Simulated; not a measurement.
Worked calculation: finite square well with mass mismatch (envelope functions). Values are carried at full precision from step to step, so a last printed digit may differ when a step is redone from the rounded ones.

A square well of width L and depth V0, mass mw inside and mb outside, energies from the bottom of the well, c = hbar^2/2m0. k = sqrt(mw E/c), kappa = sqrt(mb (V0 - E)/c). psi and psi'/m are continuous at the walls (BenDaniel-Duke), so level n solves k L + 2 atan[(k/mw)/(kappa/mb)] = n pi.

Constants: hbar^2/2m0 = 3.80998211 eV angstrom^2.

Parameters, chosen for this exercise (near those of a GaAs well in AlAs, Gamma valley only: the X edge of AlAs, about 0.2 eV up, is left out; shifted at random, so the results belong to these values and not to a real crystal):
```
symbol   value   unit      meaning
L        84      angstrom  well width
V0       0.999   eV        barrier height
mw       0.0655  m0        mass in the well
mb       0.148   m0        mass in the barrier
alpha_w  0.61    1/eV      non-parabolicity in the well
alpha_b  0.39    1/eV      non-parabolicity in the barrier
```

## How many levels are bound

At E = V0 the arctangent equals pi/2, so level n is bound if k0 L > (n - 1) pi with k0 = sqrt(mw V0/c). Compare with the infinitely deep well, E1(hard) = c (pi/L)^2/mw.

k0 = 0.13105 1/angstrom
k0 L/pi = 3.5041
number of bound levels = 4
E1(hard) = 0.0814 eV

The count does not depend on mb. One more level binds at L = 95.9 angstrom.

## The lowest level by bisection

f(E) = k L + 2 atan[(k/mw)/(kappa/mb)] - pi rises with E. Twelve halvings of [0, V0]: keep the half in which f changes sign.

Bisection:
```
step  low (eV)  high (eV)  midpoint (eV)        k    kappa        f
1      0.00000    0.99900        0.49950  0.09267  0.13930   6.6100
2      0.00000    0.49950        0.24975  0.06553  0.17060   3.7921
3      0.00000    0.24975        0.12487  0.04633  0.18427   1.7838
4      0.00000    0.12487        0.06244  0.03276  0.19074   0.3509
5      0.00000    0.06244        0.03122  0.02317  0.19389  -0.6682
6      0.03122    0.06244        0.04683  0.02837  0.19232  -0.1147
7      0.04683    0.06244        0.05463  0.03065  0.19153   0.1266
8      0.04683    0.05463        0.05073  0.02953  0.19193   0.0083
9      0.04683    0.05073        0.04878  0.02896  0.19212  -0.0526
10     0.04878    0.05073        0.04975  0.02925  0.19203  -0.0220
11     0.04975    0.05073        0.05024  0.02939  0.19198  -0.0068
12     0.05024    0.05073        0.05049  0.02946  0.19195   0.0008
```

After twelve halvings the bracket is V0/4096 = 0.244 meV wide.

## Bound levels

Solve the condition for each n (six at most). With A = cos(kL/2) for even and sin(kL/2) for odd levels, the probability in the barriers is Pb = (A^2/kappa)/(A^2/kappa + L/2 +/- sin(kL)/(2k)), + for even.

Levels:
```
n  parity  E (eV)  k (1/angstrom)  kappa (1/angstrom)      Pb
1    even  0.0505         0.02945             0.19195  0.0105
2     odd  0.2045         0.05929             0.17568  0.0401
3    even  0.4661         0.08952             0.14387  0.0889
4     odd  0.8267         0.11922             0.08180  0.2016
```

The lowest level lies at 62 % of the infinite-well value and decays into the barrier over 1/kappa = 5.2 angstrom. Above about 0.5 eV (from level 4 on) a parabolic band is a rough model.

## Mass in the plane and density of states

To first order in the in-plane energy, 1/m_par = (1 - Pb)/mw + Pb/mb for each subband. Each adds a step D = m_par/(2 pi c) to the density of states per area (spin included, one valley); 1/angstrom^2 = 1e16/cm^2.

Subbands:
```
n  m_par (m0)  D (1e13/(eV cm^2))
1      0.0659               2.752
2      0.0670               2.799
3      0.0689               2.879
4      0.0738               3.083
```

## Levels with energy-dependent masses

Non-parabolic bands: mw is replaced by mw (1 + alpha_w E) and mb by mb (1 - alpha_b (V0 - E)), in k, kappa and the matching condition alike.

Solve the same condition with the energy-dependent masses, and list the shift from the parabolic levels that exist in both.

Levels:
```
n  E (eV)  mass inside  mass outside  shift (meV)
1  0.0538       0.0676        0.0934          3.3
2  0.2001       0.0735        0.1019         -4.4
3  0.4089       0.0818        0.1139        -57.3
4  0.6533       0.0916        0.1280       -173.4
5  0.9085       0.1018        0.1428            -
```

Level 1 moves by +3.3 meV and level 4 by -173.4 meV. The lighter mass deep in the barrier hardens the wall for low levels; the heavier mass in the well wins higher up. The heavier mass inside raises k at E = V0, which binds further levels (1 of them among the six at most that are listed).

## Checks

- Lowest level by finite differences (200 cells across the well) against the matching condition, eV: 0.0504 against 0.0505.

A small program: `OMP_NUM_THREADS=1 python calculate.py 1252343 1252344 out.jsonl`; about 0.01 s, one thread, shared Intel(R) Xeon(R) Processor @ 2.30GHz.
